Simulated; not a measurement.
Diffusion-limited precipitation (Ham) of oxygen in silicon, with curvature and internal gettering: one step, computed by a small program.

N equal spheres grow from a supersaturated solution; each draws the steady flux of an isolated sphere, and the matrix concentration C falls as they grow.

Question. Ham scales. Final radius without curvature: r_f = (r0^3 + 3 (C0 - C*)/(4 pi N C_p))^(1/3); time constant tau = 1/(4 pi N D r_f). Early law: r^2 = r0^2 + 2 D t (C0 - C*)/C_p.

Inputs (values chosen for the exercise, modelled on interstitial oxygen and iron in Czochralski silicon): oxygen concentration C0 = 9.9e+17 1/cm^3; oxygen density in the precipitate C_p = 4.6e+22 1/cm^3; precipitate density N = 1.7e+10 1/cm^3; starting radius r0 = 1.2 nm; temperature T = 975 C; time t = 15 h.

solubility C* = 7.117284e+16 1/cm^3

diffusivity D = 8.796442e-12 cm^2/s

Give: final radius r_f; time constant tau; radius from the early law.

Answer.

final radius r_f = 65.461 nm

time constant tau = 22.581 h

radius from the early law = 43.578 nm

Run time: the run behind this took 0.03 s of wall time on one thread of Intel Xeon at 2.3 GHz. The host was shared with other jobs, which can slow a run.
